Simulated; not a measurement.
Sublimation growth of silicon carbide: vapour species, transport through an inert gas, growth rate and heat balance: one step, computed by a small program.

One-dimensional transport from source to seed; both surfaces are in equilibrium with SiC and carbon. Silicon is in excess in the vapour, so the carbon flux sets the growth. Molar volume of SiC 12.47 cm^3/mol; masses 28.09, 68.18 and 52.11 g/mol for Si, Si2C and SiC2.

Problem. Vapour at seed and source. log10(p_i/Pa) = A_i - B_i/T. Si/C = (p_Si + 2 p_Si2C + p_SiC2)/(p_Si2C + 2 p_SiC2); the carbon carried is p_Si2C + 2 p_SiC2.

Inputs (values chosen for the exercise, of the order of those over SiC in contact with graphite):
```
quantity,value,unit
A(Si),12.8,-
B(Si),27540,K
A(Si2C),14.86,-
B(Si2C),34160,K
A(SiC2),15.08,-
B(SiC2),34070,K
seed temperature T,2280,K
source less seed temperature,120,K
```

Give: pressures at the seed; pressures at the source; Si/C in the vapour at the seed; total at the source; ratio of carbon carried, source over seed.

Solution.

pressures at the seed (Pa): Si 5.261, Si2C 0.754, SiC2 1.371

pressures at the source (Pa): Si 21.13, Si2C 4.23, SiC2 7.66

Si/C in the vapour at the seed = 2.328

total at the source = 33.03 Pa

ratio of carbon carried, source over seed = 5.592

Si is the main species at the seed.
